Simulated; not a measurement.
Gas equilibrium in the Si-H-Cl system over solid silicon: deposition, etching and selectivity: one step, computed by a small program.

Ideal gas over pure silicon; species H2, HCl, SiCl4, SiHCl3, SiH2Cl2, SiCl2; Cl2 and SiH4 are negligible. Pressures in bar.

Problem. Deposition or etching. (Si/Cl) in equilibrium = sum of silicon species/(sum c p). Yield = 1 - (Si/Cl)eq/(Si/Cl)feed: positive for deposition, negative for etching. The feed is at the boundary when y_s/(Cl per H2) equals the equilibrium ratio.

Inputs (values chosen for the exercise, modelled on the Si-H-Cl system): temperature T = 1020 K.

Silicon source: SiCl4.

partial pressures (bar): H2 0.009762380, HCl 1.872243e-04, SiCl4 1.962228e-05, SiHCl3 2.407891e-05, SiH2Cl2 1.069254e-06, SiCl2 5.625669e-06

Si/Cl in the feed = 0.25

Give: Si/Cl in equilibrium; equilibrium yield; share of chlorine as HCl.

Solution.

Si/Cl in equilibrium = 0.14344

equilibrium yield = 0.42624

share of chlorine as HCl = 0.53289

Up to 43 % of the silicon fed can deposit. Caution: at this temperature surface kinetics limit the rate, and the equilibrium yield only bounds the size of the real one.

Cost: the run behind this took 0.18 s of wall time on one thread of Intel Xeon at 2.3 GHz. The host was shared with other jobs.
